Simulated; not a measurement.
p-channel MOS with a buried SiGe layer: buried and surface channels: two steps of the calculation.

Gate, insulator, undoped silicon cap (tc), undoped SiGe layer (tw), n-type body with full ionisation. One permittivity for all semiconductor layers. u is the upward band bending at the top of the SiGe layer, where the buried holes p2 sit as a sheet; the surface holes p1 sit at the insulator. Each sheet is one two-dimensional band: p = D Vt ln(1 + exp(eta)), D = m m0 q/(pi hbar^2). E0 = Eg - Vt ln(Nc/Nd) is the height of the Fermi level above the valence edge in the neutral body. Cox = eps0 eox/tox.

Inputs (values chosen for the exercise); band and dielectric values close to those of silicon: temperature T = 350 K; band gap Eg = 1.14 eV; relative permittivity eps_r = 11.5; conduction-band density of states at T Nc = 3.48e19 cm^-3; relative permittivity of the gate insulator (close to silicon dioxide) eox = 3.9; insulator thickness tox = 4.2 nm; donor density of the body below the channel Nd = 8.4e17 cm^-3; flat-band voltage Vfb = 0.23 V; germanium fraction of the buried layer x = 0.27; valence-band offset per unit of x kv = 0.82 eV; silicon cap thickness tc = 3.1 nm; thickness of the SiGe layer tw = 7.2 nm; density-of-states mass of holes at the surface m1 = 0.5 m0; density-of-states mass of holes in the SiGe m2 = 0.2 m0; hole mobility at the surface u1 = 110 cm^2/(V s); hole mobility in the SiGe u2 = 130 cm^2/(V s); quantisation energy, taken equal in both channels Eq = 0.05 eV; gate voltage Vg = -1.29 V.

Constants: q = 1.602176634e-19 C, kB = 1.380649e-23 J/K, hbar = 1.054571817e-34 J s, m0 = 9.1093837015e-31 kg, Vt = kB T/q, eps0 = 8.8541878128e-14 F/cm where lengths are in cm. Results are converted to the units shown.

Question 1. New u. Depletion below the SiGe: u - Vt = q Nd W^2/(2 eps0 eps_r) + q Nd W tw/(eps0 eps_r); N_dep = Nd W; eta2 = (u + kv x - Eq - E0)/Vt; us = u + q (N_dep + p2) tc/(eps0 eps_r); eta1 = (us - Eq - E0)/Vt; Vg = Vfb - us - q (N_dep + p1 + p2)/Cox. Newton step u(new) = u - (Vg(u) - Vg)/s, s = dVg/du by central differences over 1e-6 V.

u at the start = 0.84 V

Find: W; N_dep; p2; us; p1; Vg(u); s; u after iteration 1.

Answer 1.

W = 28.54 nm
N_dep = 2.397e12 cm^-2
p2 = 1.157e12 cm^-2
us = 1.013 V
p1 = 7.060e11 cm^-2
Vg(u) = -1.614 V
s = -20.09
u after iteration 1 = 0.8239 V

Question 2. Hole sheets and mean mobility. Share p2/(p1 + p2); mean mobility (u1 p1 + u2 p2)/(p1 + p2); field in the cap q (N_dep + p2)/(eps0 eps_r).

converged u = 0.81040586 V

Find: p2; p1; share in the SiGe; mean mobility; field in the cap; drop across the cap.

Answer 2.

p2 = 4.979e11 cm^-2
p1 = 8.788e10 cm^-2
share in the SiGe = 85.00 %
mean mobility = 127.0 cm^2/(V s)
field in the cap = 0.4472 MV/cm
drop across the cap = 0.1386 V

The drop across the cap is 0.626 of the offset kv x = 0.221 eV, so the surface is the shallower well for holes.

Range of the model: Fixed quantisation energies and sheet charges are rough: real levels rise with the field, and thin caps let the two channels merge.

Numbers from a small program (`OMP_NUM_THREADS=1 python calculate.py 2042182 2042183 out.jsonl`; about 0.02 s on one thread of a shared Intel Xeon 2.30GHz).
